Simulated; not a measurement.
p-channel MOS with a buried SiGe layer: buried and surface channels: one step of the calculation.

Gate, insulator, undoped silicon cap (tc), undoped SiGe layer (tw), n-type body with full ionisation. One permittivity for all semiconductor layers. u is the upward band bending at the top of the SiGe layer, where the buried holes p2 sit as a sheet; the surface holes p1 sit at the insulator. Each sheet is one two-dimensional band: p = D Vt ln(1 + exp(eta)), D = m m0 q/(pi hbar^2). E0 = Eg - Vt ln(Nc/Nd) is the height of the Fermi level above the valence edge in the neutral body. Cox = eps0 eox/tox.

Problem. New u. Depletion below the SiGe: u - Vt = q Nd W^2/(2 eps0 eps_r) + q Nd W tw/(eps0 eps_r); N_dep = Nd W; eta2 = (u + kv x - Eq - E0)/Vt; us = u + q (N_dep + p2) tc/(eps0 eps_r); eta1 = (us - Eq - E0)/Vt; Vg = Vfb - us - q (N_dep + p1 + p2)/Cox. Newton step u(new) = u - (Vg(u) - Vg)/s, s = dVg/du by central differences over 1e-6 V.

Parameters, values chosen for the exercise; band and dielectric values close to those of silicon: temperature T = 350 K; band gap Eg = 1.11 eV; relative permittivity eps_r = 11.6; conduction-band density of states at T Nc = 3.59e19 cm^-3; relative permittivity of the gate insulator (close to silicon nitride) eox = 7.6; insulator thickness tox = 4.9 nm; donor density of the body below the channel Nd = 5.5e16 cm^-3; flat-band voltage Vfb = 0.26 V; germanium fraction of the buried layer x = 0.46; valence-band offset per unit of x kv = 0.72 eV; silicon cap thickness tc = 3.3 nm; thickness of the SiGe layer tw = 9.2 nm; density-of-states mass of holes at the surface m1 = 0.48 m0; density-of-states mass of holes in the SiGe m2 = 0.31 m0; quantisation energy, taken equal in both channels Eq = 0.07 eV; gate voltage Vg = -0.82 V.

Constants: q = 1.602176634e-19 C, kB = 1.380649e-23 J/K, hbar = 1.054571817e-34 J s, m0 = 9.1093837015e-31 kg, Vt = kB T/q, eps0 = 8.8541878128e-14 F/cm where lengths are in cm. Results are converted to the units shown.

u at the start = 0.62 V

Find: W; N_dep; p2; us; p1; Vg(u); s; u after iteration 1.

Solution.

W = 108.42 nm
N_dep = 5.9631e11 cm^-2
p2 = 1.1175e12 cm^-2
us = 0.70822 V
p1 = 6.3532e8 cm^-2
Vg(u) = -0.64824 V
s = -6.5162
u after iteration 1 = 0.64636 V

Range of the model: Fixed quantisation energies and sheet charges are rough: real levels rise with the field, and thin caps let the two channels merge.

Numbers from a small program (`OMP_NUM_THREADS=1 python calculate.py 2042020 2042021 out.jsonl`; about 0.03 s on one thread of a shared Intel Xeon 2.30GHz).
